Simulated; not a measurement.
Delta-doped HEMT, charge control: one step of the calculation.

A two-dimensional electron gas of density ns under a barrier. EF and the subbands are counted from the conduction-band edge of the channel at the interface. Two subbands of a triangular well with an infinite wall, parabolic band, no carriers in the barrier.

Problem. New ns. F = q (eta ns + Nb)/(eps0 ec) in eV/nm; E_k = a_k (C F^2/me)^(1/3), a_0 = 2.338107, a_1 = 4.087949, C = hbar^2/(2 m0); D = me m0 q/(pi hbar^2); ns = D Vt [ln(1 + exp((EF - E_0)/Vt)) + ln(1 + exp((EF - E_1)/Vt))], which gives EF = E_0 + Vt ln{2 s/[(1 + u) + sqrt((1 + u)^2 + 4 u s)]} with s = exp(ns/(D Vt)) - 1, u = exp((E_0 - E_1)/Vt). Substitution: ns(new) = eps0 eb (Vg - Voff - EF)/(q d) - Nb.

Parameters, values chosen for the exercise; material values close to those of InAlAs on In0.53Ga0.47As:
- T = 300 K (temperature)
- d = 18 nm (barrier thickness from gate to channel)
- me = 0.0419 m0 (electron mass in the channel)
- ec = 14.2 (relative permittivity of the channel)
- eta = 0.75 (share of ns that counts in the confining field)
- Nb = 0 cm^-2 (depletion charge of the buffer)
- Vg = -0.06 V (gate voltage)

Constants: q = 1.602176634e-19 C, kB = 1.380649e-23 J/K, hbar = 1.054571817e-34 J s, m0 = 9.1093837015e-31 kg, Vt = kB T/q, eps0 = 8.8541878128e-14 F/cm where lengths are in cm, hbar^2/(2 m0) = 0.0380998212 eV nm^2. Results are converted to the units shown.

ns after iteration 1 = 4.0221534e11 cm^-2
eb = 12.3
Voff = -0.20999769 V

Find: E_0; E_1; EF; ns after iteration 2.

Solution.

E_0 = 0.05559 eV
E_1 = 0.09719 eV
EF = 0.05610 eV
ns after iteration 2 = 3.546e11 cm^-2

Computed by a small program: `OMP_NUM_THREADS=1 python calculate.py 2180132 2180133 out.jsonl`, one thread of a shared Intel Xeon 2.30GHz, about 0.01 s for the whole run.
